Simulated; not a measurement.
Heavy doping: band filling, gap narrowing, band tails and the effective intrinsic density. Which input was changed? Computed by a small Python program. Command: `OMP_NUM_THREADS=1 python calculate.py 3008295 3008296 out.jsonl gapnarrow which`. One thread of a shared host (Intel(R) Xeon(R) Processor @ 2.30GHz), about 0.2 s of CPU time with the checks.

An n-type crystal above its Mott density, with all dopants ionised: n = N_D - N_A, ionised centres N_I = N_D + N_A. Valleys are taken as spherical with mass m_e.

Inputs (values chosen for the exercise, modelled on InP):

| quantity | value | unit |
|---|---|---|
| gap E_g | 1.34 | eV |
| electron mass m_e | 0.0801 | m_0 |
| valleys M_c | 1 | - |
| hole mass m_h | 0.593 | m_0 |
| dielectric constant eps | 12.2 | - |
| donor density N_D | 1.1e+19 | cm^-3 |
| compensation ratio N_A/N_D | 0.1 | - |
| temperature T | 150 | K |

Conduction band: non-parabolic (Kane).

Constants: a_0 = 0.529177210903 angstrom; Ry = 13.605693123 eV; k_B = 8.617333262e-05 eV/K; hbar^2/(2 m_0) = 3.80998212 eV angstrom^2; e = 1.602176634e-19 C; eps_0 = 8.8541878128e-12 F/m; e^2/(4 pi eps_0) = 14.39964548 eV angstrom.

Method:
- n = N_D (1 - ratio); Ry* = Ry m_e/eps^2, a* = a_0 eps/m_e; r_s = (3/(4 pi n))^(1/3)/a*; k_F = (3 pi^2 n/M_c)^(1/3); Mott density (0.26/a*)^3.
- n = M_c (1/(2 pi^2)) (m_e/(hbar^2/2m_0))^(3/2) int sqrt(E (1 + aE)) (1 + 2 aE) f dE with a = (1 - m_e)^2/E_g, f = 1/(1 + exp((E - E_F)/k_B T)); trapezoid rule in t = sqrt(E/k_B T), step 0.02 up to 12; E_F by bisection from the band edge.
- At T = 0, E_F (1 + a E_F) = (hbar^2/2m_0) k_F^2/m_e; dn/dE_F uses f (1 - f)/k_B T in place of f.
- Screening: q^2 = (e/(eps eps_0)) dn/dE_F. Exchange lowers the conduction band by (1/pi) k_F e^2/(4 pi eps_0 eps) (T = 0 Hartree-Fock at k_F, taken as a rigid shift). Screening raises the valence band by (q/2) e^2/(4 pi eps_0 eps) (static Coulomb hole). The narrowing is the sum; electron correlation and carrier-ion shifts are left out. Root-mean-square potential of randomly placed ions: V_rms = (e^2/(4 pi eps_0 eps)) sqrt(2 pi N_I/q).
- Absorption edge of a direct gap, from the valence band at k_F (T = 0 value) to the Fermi level: E_g - narrowing + E_F + (hbar^2/2m_0) k_F^2/m_h, k_F = (3 pi^2 n)^(1/3); the shift is the edge less E_g. n p/n_i^2 = exp(narrowing/k_B T) x (n/N) exp(-E_F/k_B T), N being the limit of n exp(-E_F/k_B T) far below the edge (taken at E_F = -12 k_B T); apparent narrowing = k_B T ln(n p/n_i^2).

Task: One of these inputs alone was changed, within the range given: donor density N_D (5.5e+18 to 2.2e+19); electron mass m_e (0.04005 to 0.1602); temperature T (75 to 300); gap E_g (0.67 to 2.68). Which one, and to what value?

Results:

| run | apparent narrowing (meV) | shift of the absorption edge (meV) | screening length 1/q (angstrom) |
|---|---|---|---|
| before | -90.4133 | 168.7362 | 27.81506 |
| after | -150.8747 | 235.7067 | 31.66626 |

Result:

Each candidate set to reproduce apparent narrowing, and what it then gives:

| candidate | range searched | value needed | shift of the absorption edge (meV) | screening length 1/q (angstrom) |
|---|---|---|---|---|
| donor density N_D (cm^-3) | 5.5e+18 to 2.2e+19 | 1.950e19 | 249.77 | 24.333 |
| electron mass m_e (m_0) | 0.04005 to 0.1602 | 0.05720 | 235.71 | 31.666 |
| temperature T (K) | 75 to 300 | out of reach | - | - |
| gap E_g (eV) | 0.67 to 2.68 | out of reach | - | - |

Only electron mass m_e fits every result: it went from 0.0801 to 0.0572 m_0. The next best candidate, donor density N_D, misses one result by 23 %.

Caution: the screening length is well below a*, where static Thomas-Fermi screening overstates the Coulomb hole.
